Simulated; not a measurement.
Which input was changed? Model: low-temperature mobility of a two-dimensional electron gas with static screening. Computed by a small Python program. Command: `OMP_NUM_THREADS=1 python calculate.py 3015542 3015543 out.jsonl twodeg which`. One thread of a shared host (Intel(R) Xeon(R) Processor @ 2.30GHz), about 0.3 s of CPU time with the checks.

One subband is filled, the gas is degenerate and scatters at the Fermi circle; one permittivity serves on both sides of the interface. All formulas are in SI units, masses times m_0. Piezoelectric and polar phonons are left out, and n_s is taken as set by a gate, independent of N_i.

Inputs (values chosen for the exercise, modelled on a GaN heterojunction):
```
quantity,value,unit
in-plane mass m,0.203,m_0
mass across the layer m_z,0.203,m_0
permittivity eps,9.85,-
valley degeneracy g_v,1,-
sheet density n_s,1.5e+12,1/cm^2
depletion charge N_d,2.3e+10,1/cm^2
roughness height Delta,0.68,nm
correlation length Lambda,2.1,nm
remote charge density N_i,6.1e+11,1/cm^2
distance d of the charges from the interface,8.5,nm
density rho,6150,kg/m^3
sound velocity v_l,7730,m/s
deformation potential D_A,9.1,eV
temperature T,77,K
```

Wave function: Fang-Howard. Roughness spectrum: Gaussian.

Constants: m_0 = 9.1093837015e-31 kg; e = 1.602176634e-19 C; eps_0 = 8.8541878128e-12 F/m; hbar = 1.054571817e-34 J s; k_B = 1.380649e-23 J/K.

Method:
- k_F = sqrt(2 pi n_s/g_v); E_F = hbar^2 k_F^2/(2 m); q_TF = g_v m e^2/(2 pi eps eps_0 hbar^2); Fang-Howard parameter b = [12 m_z e^2 (N_d + 11 n_s/32)/(eps eps_0 hbar^2)]^(1/3), mean depth 3/b; effective field F = e (N_d + n_s/2)/(eps eps_0).
- Form factors with u = q/b: screening G(q) = [1 + 9u/8 + 3u^2/8]/(1 + u)^3, remote charge P(q) = exp(-q d)/(1 + u)^3. Dielectric function eps(q) = 1 + q_TF G(q)/q, with q = 2 k_F sin(theta/2).
- Roughness: <|U|^2> = (e F)^2 S(q), S = pi Delta^2 Lambda^2 exp(-q^2 Lambda^2/4).
- 1/tau_t = (m/(pi hbar^3)) int_0^pi (1 - cos theta) <|U|^2>/eps(q)^2 dtheta; the quantum rate 1/tau_q drops the factor (1 - cos theta); 200 Gauss-Legendre points in s with theta = pi s^2, s from 0 to 1; mu = e tau_t/m.
- Remote charges: <|U|^2> = N_i [e^2 P(q)/(2 eps eps_0 q)]^2.
- Unscreened deformation potential in equipartition: 1/tau = m D_A^2 k_B T I/(rho v_l^2 hbar^3), I = int |psi|^4 dz = 3 b/16 for the Fang-Howard function (used for both wave-function options); mu = e tau/m. Bloch-Grueneisen temperature T_BG = 2 hbar v_l k_F/k_B.
- At the Fermi circle the rates add, so 1/mu is the sum; sheet resistance 1/(n_s e mu); mean free path hbar k_F mu/e; the quantum time adds the rates 1/tau_q, with the isotropic acoustic rate e/(m mu).

Question. One of these inputs alone was changed, within the range given: in-plane mass m (0.1015 to 0.406); sheet density n_s (7.5e+11 to 3e+12); depletion charge N_d (1.15e+10 to 4.6e+10); roughness height Delta (0.34 to 1.36). Which one, and to what value?

Results:
```
run,roughness mobility (cm^2/(V s)),Dingle ratio tau_t/tau_q,remote-charge mobility (cm^2/(V s))
before,5735.86,1.665751,284982.9
after,11254.04,2.631795,183596.2
```

Answer.

Each candidate set to reproduce roughness mobility, and what it then gives:
```
candidate,range searched,value needed,Dingle ratio tau_t/tau_q,remote-charge mobility (cm^2/(V s))
in-plane mass m (m_0),0.1015 to 0.406,0.1251,2.4681,3.5052e+05
sheet density n_s (1/cm^2),7.5e+11 to 3e+12,1.090e12,2.6318,1.8360e+05
depletion charge N_d (1/cm^2),1.15e+10 to 4.6e+10,out of reach,-,-
roughness height Delta (nm),0.34 to 1.36,0.4855,2.4140,2.8498e+05
```

Only sheet density n_s fits every result: it went from 1.5e+12 to 1.09e12 1/cm^2. The next best candidate, roughness height Delta, misses one result by 55 %.

Caution: k_B T exceeds a quarter of E_F, so scattering at the Fermi circle alone and zero-temperature screening are rough.
